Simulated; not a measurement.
# Changing the electron density n

Model: electron mobility of a polar semiconductor by Rode's iterative solution of the Boltzmann equation. Computed by a small Python program. Command: `OMP_NUM_THREADS=1 python calculate.py 3030973 3030974 out.jsonl rode sweep`. One thread of a shared host (Intel(R) Xeon(R) Processor @ 2.30GHz), about 0.03 s of CPU time with the checks.

The distribution is f(E) + e F l(E) (-df/dE) cos(theta) for a weak field F, theta counted from the force; l(E) is a mean free path. Elastic processes enter by their momentum rate, polar optical phonons by out- and in-scattering terms. One valley only: where upper valleys lie close, measured mobilities are lower. The density n is prescribed, even where a narrow-gap material would have more intrinsic carriers.

Inputs (values chosen for the exercise, modelled on Ga2O3):
```
quantity                             value    unit
effective mass m                     0.269     m_0
static permittivity eps_s             10.2       -
high-frequency permittivity eps_inf    3.6       -
density rho                           5880  kg/m^3
sound velocity v_l                    6720     m/s
acoustic deformation potential D_A     6.6      eV
optical phonon energy hbar w          43.5     meV
compensation ratio C                  0.23       -
temperature T                          300       K
grid points per phonon energy s          8       -
iteration cap                          200       -
```

Band: parabolic. Elastic processes: acoustic, impurity.

Constants: k_B = 8.617333262e-05 eV/K; m_0 = 9.1093837015e-31 kg; e = 1.602176634e-19 C; hbar = 1.054571817e-34 J s; eps_0 = 8.8541878128e-12 F/m; k_B = 1.380649e-23 J/K; hbar = 6.582119569e-16 eV s.

Method:
- Parabolic band: E = hbar^2 k^2/(2 m), speed v = hbar k/m, states per spin, volume and energy g(E) = m k/(2 pi^2 hbar^2). Masses are multiplied by m_0 and all formulas are in SI units.
- The reduced Fermi level eta = E_F/(k_B T) solves n = 2 Z int g f dE with f = 1/(1 + exp(x - eta)) (Z = 1 unless valleys are given); screening length L_s = sqrt(eps_s eps_0 k_B T/(e^2 dn/deta)), dn/deta = 2 Z int g f (1 - f) dE.
- Integrals over x = E/(k_B T) use 160 Gauss-Legendre points in u = sqrt(x) from 0 to sqrt(max(eta, 0) + 32).
- N_I = n (1 + C)/(1 - C).
- Phonon occupation N_q = 1/(exp(hbar w/(k_B T)) - 1).
- Acoustic deformation potential (elastic, equipartition, absorption and emission together): 1/tau = 2 pi k_B T D_A^2 g(E)/(hbar rho v_l^2).
- Singly charged impurities, momentum relaxation: 1/tau = N_I e^4 m (1 + 2 alpha E) Phi/(8 pi (eps_s eps_0)^2 hbar^3 k^3), with alpha = 0 for a parabolic band.
- Brooks-Herring: Phi = ln(1 + b) - b/(1 + b), b = 4 k^2 L_s^2.
- Polar optical, unscreened: W = e^2 w (1/eps_inf - 1/eps_s) m (1 + 2 alpha E') ln|(k + k')/(k - k')| / (4 pi eps_0 hbar^2 k), times N_q for absorption (E' = E + hbar w) and N_q + 1 for emission (E' = E - hbar w > 0), with alpha = 0 for a parabolic band; mean cosine of the angle <cos> = (k^2 + k'^2)/(2 k k') - 1/ln|(k + k')/(k - k')|.
- Energy grid E_j = (j + 1/2) hbar w/s, j = 0, 1, ..., up to (max(eta, 0) + 18) k_B T, so that E_j +/- hbar w are grid points; l = 0 beyond the grid; integrals are sums times the spacing.
- With f' = f(E'): out-scattering S_o = sum over absorption and emission of W (1 - f')/(1 - f); nu = sum of elastic rates; the in-scattering weights are c+ = W_abs <cos> (1 - f')/(1 - f) for E' = E + hbar w and c- likewise for emission.
- Iteration: l_new(E) = [v(E) + c+ l(E + hbar w) + c- l(E - hbar w)]/(nu + S_o), from l = 0.
- mu = e sum g v l f (1 - f) / (3 k_B T sum g f) over the grid; stop when mu changes by less than 1e-8 of itself.
- Self-energy RTA: l = v/(nu + S_o), the first iteration. Momentum RTA: l = v/(nu + S_o - c+ v(E + hbar w)/v - c- v(E - hbar w)/v), listed only where the denominator is positive on the whole grid. The polar-only value solves the same system with nu = 0; the elastic value takes l = v/nu.

One run for each value; columns: (1) electron density n (1/cm^3); (2) mobility mu (cm^2/(V s)); (3) elastic mobility (cm^2/(V s)); (4) polar-phonon mobility (cm^2/(V s)); (5) reduced Fermi level eta; (6) error of the self-energy RTA (%):
```
(1)          (2)     (3)     (4)      (5)      (6)
1.00e+14  120.06  9470.1  121.75  -10.463  -38.733
4.20e+14  119.93  8898.9  121.75   -9.028  -38.722
1.80e+15  119.49  7753.2  121.74   -7.573  -38.685
7.50e+15  118.13  5979.5  121.69   -6.145  -38.573
3.20e+16  114.25  3842.8  121.51   -4.692  -38.261
1.30e+17  105.76  2083.8  120.76   -3.280  -37.610
5.60e+17   91.06   969.5  117.69   -1.776  -36.756
2.40e+18   75.30   463.4  107.75   -0.138  -37.568
1.00e+19   66.57   256.0   97.85    2.022  -42.768
```

Describe and explain the trends.

Over the rows, mobility mu (cm^2/(V s)) falls from 120 to 66.6 (exponent d ln y / d ln x -7.3e-4 between the first rows and -0.086 between the last); elastic mobility (cm^2/(V s)) falls from 9470 to 256 (exponent d ln y / d ln x -0.043 between the first rows and -0.42 between the last); polar-phonon mobility (cm^2/(V s)) falls from 122 to 97.9. At the low end the exponent of polar-phonon mobility is 0.00, close to 0: unscreened polar scattering of a classical gas does not depend on n.

Caution (rows 1.00e19): the gas is degenerate, and screening of the polar coupling, left out here, would raise the mobility.
